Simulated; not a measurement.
Worked calculation: diffusion-limited precipitation (Ham) of oxygen in silicon, with curvature and internal gettering. Computed by a small Python program that keeps every step. Command: `OMP_NUM_THREADS=1 python calculate.py 3029026 3029027 out.jsonl oxyprecip walk`. One thread of a shared host (Intel(R) Xeon(R) Processor @ 2.30GHz), about 0.01 s of CPU time with the checks. Intermediate numbers are printed to about 6 digits and carried at full precision; extremes and crossings named in words are read from the listed rows.

N equal spheres grow from a supersaturated solution; each draws the steady flux of an isolated sphere, and the matrix concentration C falls as they grow.

Inputs (values chosen for the exercise, modelled on interstitial oxygen and iron in Czochralski silicon):

| quantity | value | unit |
|---|---|---|
| oxygen concentration C0 | 7.2e+17 | 1/cm^3 |
| solubility prefactor | 1e+23 | 1/cm^3 |
| solubility energy | 1.53 | eV |
| diffusion prefactor | 0.14 | cm^2/s |
| diffusion energy | 2.52 | eV |
| oxygen density in the precipitate C_p | 4.6e+22 | 1/cm^3 |
| interface energy gamma | 0.32 | J/m^2 |
| precipitate density N | 6.6e+11 | 1/cm^3 |
| starting radius r0 | 2.7 | nm |
| temperature T | 1050 | C |
| time t | 3.8 | h |
| metal diffusion prefactor | 0.001 | cm^2/s |
| metal diffusion energy | 0.671 | eV |
| gettering temperature T_g | 400 | C |

Constants: k_B = 8.617333262e-05 eV/K; k_B = 1.380649e-23 J/K.

## Solubility, diffusivity and critical radius

C* and D are prefactor x exp(-energy/(k_B T)); S = C0/C*; capillary length l = 2 gamma/(C_p k_B T); critical radius r_c = l/ln S (strain ignored). Temperatures in kelvin are T(C) + 273.15.

solubility C* = 1.48712e+17 1/cm^3

diffusivity D = 3.52890e-11 cm^2/s

supersaturation S = 4.84158

capillary length l = 0.761605 nm

critical radius r_c = 0.482872 nm

r0 is 5.59 times r_c, so the particles grow.

## Ham scales

Final radius without curvature: r_f = (r0^3 + 3 (C0 - C*)/(4 pi N C_p))^(1/3); time constant tau = 1/(4 pi N D r_f). Early law: r^2 = r0^2 + 2 D t (C0 - C*)/C_p.

final radius r_f = 16.5242 nm

time constant tau = 0.574359 h

radius from the early law = 34.7330 nm

The early law passes the final radius, so it has ceased to apply at this time.

## Growth for the time t

dr/dt = D (C - C* exp(l/r))/(C_p r), C = C0 - (4 pi/3) N C_p (r^3 - r0^3), integrated adaptively (tolerance 1e-10); oxygen precipitated = C0 - C, its share of the excess = (C0 - C)/(C0 - C*).

radius r = 16.4405 nm

oxygen precipitated = 5.62606e+17 1/cm^3

share of the excess precipitated = 0.984802

t/tau = 6.62: the excess is nearly exhausted.

## Full kinetics against the limiting laws

Share precipitated = (4 pi/3) N C_p (r^3 - r0^3)/(C0 - C*). Early law as above; Avrami form 1 - exp(-(2t/(3 tau))^(3/2)), which has the early slope for r0 = 0; late law 1 - share proportional to exp(-t/tau). Early-law shares above 1 are formal, as that law ignores depletion.

Course of precipitation:

| t/tau | t (h) | r (nm) | share, full | share, early law | share, Avrami |
|---|---|---|---|---|---|
| 0.03 | 0.01723 | 3.5099 | 0.005244 | 5.72572e-03 | 2.82443e-03 |
| 0.10 | 0.05744 | 4.9177 | 0.022093 | 2.41380e-02 | 1.70660e-02 |
| 0.20 | 0.11487 | 6.3993 | 0.053953 | 5.95678e-02 | 4.75203e-02 |
| 0.40 | 0.22974 | 8.5340 | 0.133974 | 1.54262e-01 | 1.28645e-01 |
| 0.70 | 0.40205 | 10.7276 | 0.270432 | 3.41524e-01 | 2.72975e-01 |
| 1.00 | 0.57436 | 12.2507 | 0.404899 | 5.71859e-01 | 4.19770e-01 |
| 1.50 | 0.86154 | 13.9138 | 0.595230 | 1.03384e+00 | 6.32121e-01 |
| 2.00 | 1.14872 | 14.9112 | 0.733648 | 1.57843e+00 | 7.85533e-01 |
| 3.00 | 1.72308 | 15.8836 | 0.887656 | 2.87482e+00 | 9.40894e-01 |
| 4.00 | 2.29744 | 16.2439 | 0.949741 | 4.40646e+00 | 9.87153e-01 |

The share grows as t^1.29 between the second and third rows (3/2 for negligible r0). The early law is within 10 % in 2 of the 10 rows. Between the last rows 1 - share decays at a rate 0.80/tau (1/tau in the late limit without curvature). The Avrami form gives 0.632 against 0.595 at 1.5 tau and 0.987 against 0.950 at 4 tau; its exponent keeps growing as t^(3/2), and it leaves out the curvature that keeps some oxygen in solution.

## Gettering of a fast metal

The precipitates act as perfect sinks: tau_g = 1/(4 pi N r D_m) with r after the time t, D_m = prefactor x exp(-energy/(k_B T_g)); mean spacing N^(-1/3).

metal diffusivity D_m = 9.46931e-09 cm^2/s

gettering time tau_g = 7.74486 s

mean spacing = 1.14856 um

Caution: one size class, no nucleation, no strain and no self-interstitials: real distributions coarsen, and the sinks work only while the metal is supersaturated.

Checks made by the program: integration without curvature against Ham's closed form (relative difference 2e-10).
